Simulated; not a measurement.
Worked calculation: gas equilibrium in the Si-H-Cl system over solid silicon: deposition, etching and selectivity. Computed by a small Python program that keeps every step. Command: `OMP_NUM_THREADS=1 python calculate.py 3021731 3021732 out.jsonl sicl walk`. One thread of a shared host (Intel(R) Xeon(R) Processor @ 2.30GHz), about 0.2 s of CPU time with the checks. Intermediate numbers are printed to about 6 digits and carried at full precision; extremes and crossings named in words are read from the listed rows.

Ideal gas over pure silicon; species H2, HCl, SiCl4, SiHCl3, SiH2Cl2, SiCl2; Cl2 and SiH4 are negligible. Pressures in bar.

Inputs (values chosen for the exercise, modelled on the Si-H-Cl system):
```
quantity                        value  unit
temperature T                    1280     K
pressure p                       0.03   bar
source per H2 in the feed y_s  0.0017     -
HCl per H2 in the feed y_h      0.052     -
start: log10 p(HCl)/bar          -1.5     -
largest number of steps            60     -
```

Silicon source: SiCl4.

dH of formation from Si, H2, Cl2 (kJ/mol): HCl -94.93, SiCl4 -657.9, SiHCl3 -495.8, SiH2Cl2 -326.5, SiCl2 -171.1

dS of formation (J/(mol K)): HCl 5.95, SiCl4 -124, SiHCl3 -102, SiH2Cl2 -93.1, SiCl2 36.8

Constants: R = 8.314462618 J/(mol K).

## Equilibrium constants

K_i = exp[-(dH_i - T dS_i)/(R T)]. Eliminating Cl2 with HCl, a species SiH_a Cl_c has p = K_i K_HCl^(-c) p(HCl)^c p(H2)^((a - c)/2) =: Q_i p(HCl)^c p(H2)^((a - c)/2).

log10 K_i: HCl 4.1846, SiCl4 20.3703, SiHCl3 14.9045, SiH2Cl2 8.4607, SiCl2 8.9044

log10 Q_i: SiCl4 3.63171, SiHCl3 2.35059, SiH2Cl2 0.09141, SiCl2 0.53507

## Ratios in the feed

Per H2: Cl = 4 y_s + y_h, H = 2 + y_h, Si = y_s. Cl/H is conserved; Si/Cl is not.

Cl/H = 0.0286550

Si/Cl in the feed = 0.0289116

## Solving for the gas

Two unknowns: for a trial p(HCl), p(H2) follows from the sum of pressures = p; the residual is r = log10[(sum c p)/(2 p(H2) + sum a p)] - log10(Cl/H), the sums running over all species with c chlorine and a hydrogen atoms, HCl included. Newton steps in log10 p(HCl) with a backward difference of 1e-6; where no p(H2) fits (a dash) the trial is lowered by 0.5 and later steps stay below it, by halving; the larger root for p(H2) is taken; stop at |r| < 1e-10.

Iteration:
```
step  log10 p(HCl)  p(H2) (bar)   residual r
1         -1.50000            -            -
2         -2.00000            -            -
3         -2.50000    0.0244121  8.12900e-01
4         -2.75849    0.0277831  2.36804e-01
5         -2.89861    0.0285140  2.04799e-02
6         -2.91299    0.0285712  1.41016e-04
7         -2.91309    0.0285716  6.54391e-09
8         -2.91309    0.0285716            0
```

partial pressures (bar): H2 0.0285716, HCl 0.00122155, SiCl4 1.16812e-05, SiHCl3 1.43020e-05, SiH2Cl2 1.84176e-06, SiCl2 1.79044e-04

converged (1 yes, 0 no) = 1

The main silicon carrier is SiCl2, with 87 % of the gaseous silicon.

## Deposition or etching

(Si/Cl) in equilibrium = sum of silicon species/(sum c p). Yield = 1 - (Si/Cl)eq/(Si/Cl)feed: positive for deposition, negative for etching. The feed is at the boundary when y_s/(Cl per H2) equals the equilibrium ratio.

Si/Cl in equilibrium = 0.123655

equilibrium yield = -3.27699

share of chlorine as HCl = 0.730177

The gas can hold 330 % more silicon than it brings: it etches.

## Temperature

The formulas are those given above.

Shares of the gaseous silicon, Si/Cl and yield (1 - (Si/Cl)eq/(Si/Cl)feed):
```
T (K)     SiCl4    SiHCl3    SiH2Cl2     SiCl2     Si/Cl     yield
900    0.599239  0.378154  0.0188628  0.003744  0.251588  -7.70198
1000   0.577185  0.369448  0.0205802  0.032787  0.215267  -6.44572
1100   0.465011  0.325200  0.0214133  0.188375  0.166482  -4.75832
1200   0.205077  0.182312  0.0162948  0.596316  0.130669  -3.51962
1300   0.038904  0.052068  0.0074061  0.901622  0.123938  -3.28678
1400   0.005954  0.012399  0.0028779  0.978769  0.129711  -3.48648
1500   0.001066  0.003320  0.0012011  0.994412  0.137250  -3.74725
1600   0.000232  0.001034  0.0005536  0.998180  0.144454  -3.99640
```

Si/Cl in equilibrium is least among these rows at 1300 K (0.1239), where the yield peaks at -3.287. On the cool side the chlorosilanes are stable and hold silicon; on the hot side SiCl2, favoured by entropy, takes it back (0.4 % of the gaseous silicon at 900 K, 99.8 % at 1600 K).

## Source concentration

No added HCl in this table; deposit per H2 = y_s x yield.

At T and p:
```
y_s     Cl/H     Si/Cl      yield  deposit per H2
0.001  0.002  0.013264   0.946944       0.0009469
0.003  0.006  0.036738   0.853047       0.0025591
0.01    0.02  0.097305   0.610782       0.0061078
0.03    0.06  0.181889   0.272445       0.0081733
0.06    0.12  0.228080   0.087679       0.0052608
0.1      0.2  0.251775  -0.007102      -0.0007102
0.2      0.4  0.270944  -0.083776      -0.0167552
0.35     0.7  0.278719  -0.114875      -0.0402062
```

The yield falls from 0.947 to -0.115 as the chlorine content rises, because the chlorides go as higher powers of p(HCl). The deposit per H2 peaks at y_s = 0.03 and turns to etching in the last rows.

Checks made by the program: sum of pressures and Cl/H (relative difference below 1e-10).
